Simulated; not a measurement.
# MOS capacitor with interface traps: C-V stretch-out, conductance peak and subthreshold swing, step by step

A worked calculation. Computed by a small Python program that keeps every step. Command: `OMP_NUM_THREADS=1 python calculate.py 3003217 3003218 out.jsonl mostraps walk`. One thread of a shared host (Intel(R) Xeon(R) Processor @ 2.30GHz), about 0.01 s of CPU time with the checks. Intermediate numbers are printed to about 7 digits and carried at full precision; extremes and crossings named in words are read from the listed rows.

Energies at the interface are counted from the valence band. psi > 0 means bending towards depletion, so the surface potential is +psi. Boltzmann statistics, full ionisation, no quantum confinement. Traps are neutral when filled up to E_n, with a sharp (zero-temperature) occupation.

Inputs (values chosen for the exercise, modelled on silicon, with an insulator like SiO2):
```
quantity                               value         unit
gap E_g                                 1.14           eV
electron mass m_e                      0.328          m_0
valleys M_c                                6            -
hole mass m_h                          0.808          m_0
dielectric constant eps_s                 12            -
doping N                             7.2e+16        cm^-3
insulator constant eps_ox               3.94            -
insulator thickness t_ox                  21           nm
work-function difference phi_ms        -0.67            V
fixed charge N_f                    -6.5e+10        cm^-2
trap density D_0                       7e+10  cm^-2 eV^-1
neutrality level E_n                    0.36           eV
capture cross-section sigma            1e-17         cm^2
band bending towards depletion psi       0.3            V
temperature T                            300            K
edge density D_1                     7.7e+11  cm^-2 eV^-1
tail width w                            0.15           eV
```

Substrate: p-type. Trap spectrum: U-shaped.

Constants: m_0 = 9.1093837015e-31 kg; k_B = 1.380649e-23 J/K; h = 6.62607015e-34 J s; k_B = 8.617333262e-05 eV/K; eps_0 = 8.8541878128e-12 F/m; e = 1.602176634e-19 C.

## Substrate and insulator

N_c = 2 M_c (2 pi m_e k_B T/h^2)^(3/2) and N_v = 2 (2 pi m_h k_B T/h^2)^(3/2), masses in units of m_0. n_i = sqrt(N_c N_v) exp(-E_g/2 k_B T); E_F = k_B T ln(N_v/N); phi_B = (k_B T/e) ln(N/n_i); L_D = sqrt(eps_s eps_0 k_B T/(e^2 N)); C_ox = eps_ox eps_0/t_ox.

k_B T = 0.02585200 eV

n_i = 6.032995e+09 cm^-3

bulk E_F = 0.1430632 eV

phi_B = 0.4212566 V

Debye length L_D = 15.43088 nm

C_ox = 0.1661214 microF/cm^2

effective density of states of the majority band = 1.822590e+19 cm^-3

## Charges at the given band bending

With u = psi/k_B T and r = (n_i/N)^2: F = sqrt(exp(-u) + u - 1 + r (exp(u) - u - 1)); Q_s = -sign(u) sqrt(2) eps_s eps_0 (k_B T/e) F/L_D; C_s = (eps_s eps_0/(sqrt(2) L_D)) |1 - exp(-u) + r (exp(u) - 1)|/F; at high frequency, below strong inversion, the terms in r are dropped. D(E) = D_0 + D_1 [exp(-E/w) + exp(-(E_g - E)/w)]. E_F at the interface is E_s = E_F + psi; Q_it = -e int from E_n to E_s of D(E) dE; C_it = e D(E_s) (per volt); V_G = phi_ms + psi - (Q_s + Q_it + e N_f)/C_ox.

E_s = 0.4430632 eV

Q_s = -0.08197740 microC/cm^2

C_s = 0.1495116 microF/cm^2

C_s at high frequency = 0.1495116 microF/cm^2

D(E_s) = 1.175407e+11 cm^-2 eV^-1

Q_it = -0.001720918 microC/cm^2

C_it = 0.01883209 microF/cm^2

gate voltage V_G = 0.1965282 V

The traps hold negative charge because E_s lies above E_n.

## Capacitances, high-low extraction and swing

C_LF = [1/C_ox + 1/(C_s + C_it)]^-1; C_HF = [1/C_ox + 1/C_s(HF)]^-1; high-low estimate D = [(1/C_LF - 1/C_ox)^-1 - (1/C_HF - 1/C_ox)^-1]/e; stretch-out |dV_G/d psi| = 1 + (C_s + C_it)/C_ox; swing factor at this bending (the subthreshold swing when psi lies between phi_B and 2 phi_B) S = ln(10) (k_B T/e)(1 + (C_s(HF) + C_it)/C_ox).

C_LF = 0.08361258 microF/cm^2

C_HF = 0.07868972 microF/cm^2

high-low estimate of D = 1.175407e+11 cm^-2 eV^-1

stretch-out = 2.013377

swing factor S = 119.8491 mV/decade

The traps add 6.75 mV/decade to the swing, whose thermal limit is 59.5; psi is below phi_B, so S is not yet the subthreshold swing of a transistor.

## Conductance peak

v = sqrt(3 k_B T/m) with the majority mass; surface density n_s = N exp(-psi/k_B T); tau = 1/(sigma v n_s); for a continuum of levels G_p/omega = C_it ln(1 + omega^2 tau^2)/(2 omega tau), which peaks at omega tau = 1.98, the frequency 1.98/(2 pi tau); potential fluctuations are left out.

v = 1.299310e+07 cm/s

n_s = 6.569833e+11 cm^-3

trap time constant = 0.01171475 s

peak frequency = 26.90000 Hz

peak of G_p/omega = 0.007577490 microF/cm^2

The peak lies below 100 Hz: these traps are too slow for the usual window and need a higher temperature.

## The C-V curve with and without traps

C/C_ox = 1/(1 + C_ox/(C_s + C_it)) at low frequency; without traps C_it = Q_it = 0; the high-frequency column uses C_s(HF) alone.

Along the curve:
```
psi (V)   E_s (eV)    V_G (V)  V_G, no traps (V)  C_LF/C_ox  C_LF/C_ox, no traps  C_HF/C_ox  D (cm^-2 eV^-1)
-0.0646  0.0784632  -1.193545          -1.118101  0.9207944            0.9174719  0.9174719     5.270194e+11
0.0129   0.1559632  -0.588550          -0.545041  0.7944685            0.7794597  0.7794597     3.433168e+11
0.1260   0.2690632  -0.197597          -0.182755  0.6254033            0.5961660  0.5961660     2.003942e+11
0.2460   0.3890632   0.084780           0.080907  0.5310158            0.5010675  0.5010675     1.327049e+11
0.3650   0.5080632   0.323931           0.306561  0.4772069            0.4472666  0.4472666     1.074298e+11
0.4840   0.6270632   0.544091           0.514628  0.4442552            0.4104520  0.4104518     1.069741e+11
0.6040   0.7470632   0.756293           0.713322  0.4274352            0.3826488  0.3826261     1.313726e+11
0.7230   0.8660632   0.964014           0.902767  0.4315705            0.3629907  0.3607753     1.963763e+11
0.8430   0.9860632   1.192809           1.101288  0.5781719            0.5088315  0.3426714     3.470048e+11
```

The same range of bending takes 2.386 V with traps and 2.219 V without: a stretch-out of 7.5 %. The minimum of C_LF/C_ox among these rows rises from 0.363 to 0.427. Fixed charge shifts both curves rigidly by +0.063 V, while the shift from trap charge changes sign where E_s passes E_n.

Checks made by the program: C_s against a finite difference of Q_s (relative difference 2e-10); C_it against a finite difference of Q_it (relative difference 3e-10).
